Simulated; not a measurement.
# Transient enhanced diffusion after implantation: plus-n interstitials, dissolving clusters and loss to the surface, step by step

A worked calculation. Computed by a small Python program that keeps every step. Command: `OMP_NUM_THREADS=1 python calculate.py 3031747 3031748 out.jsonl ted walk`. One thread of a shared host (Intel(R) Xeon(R) Processor @ 2.30GHz), about 0.01 s of CPU time with the checks. Intermediate numbers are printed to about 7 digits and carried at full precision; extremes and crossings named in words are read from the listed rows.

The implant leaves n Q interstitials in clusters at depth R_p. While clusters last they hold the free interstitials at a supersaturation S = C_I/C_I*; interstitials drain to the surface, and the part f_I of the dopant diffusion that uses interstitials speeds up in proportion to S.

Inputs (values chosen for the exercise, modelled on indium in silicon): dopant prefactor D0 = 0.656 cm^2/s; dopant activation energy E = 3.62 eV; interstitial share f_I of the diffusion = 0.8; prefactor of D_I C_I* = 1.4e+26 1/(cm s); activation energy of D_I C_I* = 4.98 eV; prefactor S0 of the supersaturation = 0.00015; energy E_S of the supersaturation = 1.68 eV; implant dose Q = 2.4e+13 1/cm^2; interstitials kept per ion n = 1.2; depth of the damage R_p = 28 nm; surface recombination length L_s = 8.2 nm; starting width of the dopant profile sigma_0 = 38 nm; anneal (peak) temperature T = 825 C; hold time t = 910 s.

Anneal: isothermal.

Constants: k_B = 8.617333262e-05 eV/K.

## Rates at the anneal temperature

D* = D0 exp(-E/(k_B T)); D_I C_I* = P0 exp(-E_I/(k_B T)); S = 1 + S0 exp(E_S/(k_B T)); flux to the surface J = D_I C_I* (S - 1)/(R_p + L_s); D/D* = f_I S + (1 - f_I)/S, taking vacancies as depleted to 1/S. 1 nm = 1e-7 cm. Temperatures in kelvin are T(C) + 273.15.

equilibrium diffusivity D* = 1.597759e-17 cm^2/s

D_I C_I* = 1955.419 1/(cm s)

supersaturation S = 7695.386

flux J = 4.156285e+12 1/(cm^2 s)

enhancement D/D* = 6156.309

## Duration and total effect at this temperature

The clusters last tau = n Q/J. If they dissolve fully at this T, the extra budget is (D/D* - 1) D* tau.

duration tau = 6.929264 s

extra budget if complete = 6.814724e-13 cm^2

For f_I S well above 1 this is f_I n Q (R_p + L_s) D*/(D_I C_I*) = 6.81e-13 cm^2, which does not depend on S.

## The anneal

Isothermal: T is constant for the time t. Integrate dN/dt = -J while N > 0 from N = n Q, and d(Dt)/dt = D* (D/D*) while N > 0, D* afterwards; sigma^2 = sigma_0^2 + 2 (Dt).

budget (Dt) with the transient = 6.960120e-13 cm^2

budget without it = 1.453961e-14 cm^2

share of interstitials left = 0

final width sigma = 39.78948 nm

width without the transient = 38.03824 nm

The clusters are gone before the end. The budget is 47.9 times the equilibrium one. Caution: a constant S is a simplification: real clusters ripen, so S falls during the anneal; extrinsic diffusion, dopant clustering and the effect of the surface on the dopant profile are ignored.

## Complete anneals at different temperatures

Each row is isothermal and lasts just tau = n Q/J; total budget D* (D/D*) tau, equilibrium part D* tau; sigma^2 = sigma_0^2 + 2 (Dt).

Removing all clusters:
```
T (C)             S       tau (s)  total budget (cm^2)  equilibrium part (cm^2)  sigma (nm)
700    7.525425e+04  6.109701e+02         4.316991e-12             7.170676e-17    48.03538
750    2.827234e+04  8.929915e+01         1.954332e-12             8.640652e-17    42.83534
800    1.163656e+04  1.561346e+01         9.525790e-13             1.023261e-16    40.42915
850    5.183706e+03  3.188464e+00         4.950144e-13             1.193679e-16    39.28108
900    2.474233e+03  7.455435e-01         2.720297e-13             1.374314e-16    38.70925
950    1.254837e+03  1.963186e-01         1.570211e-13             1.564159e-16    38.41099
1000   6.714858e+02  5.740739e-02         9.466495e-14             1.762228e-16    38.24831
1050   3.769102e+02  1.842180e-02         5.932783e-14             1.967568e-16    38.15581
1100   2.208264e+02  6.421629e-03         3.849948e-14             2.179273e-16    38.10118
```

tau falls by a factor 95000 from the first row to the last, with an activation energy near E_I - E_S = 3.30 eV. The total budget goes from 4.32e-12 to 3.85e-14 cm^2: a hotter anneal gives less diffusion, as D*/(D_I C_I*) falls with an energy E_I - E = 1.36 eV. This is why damage is removed hot and fast.

Checks made by the program: budget against direct integration (relative difference below 1e-10).
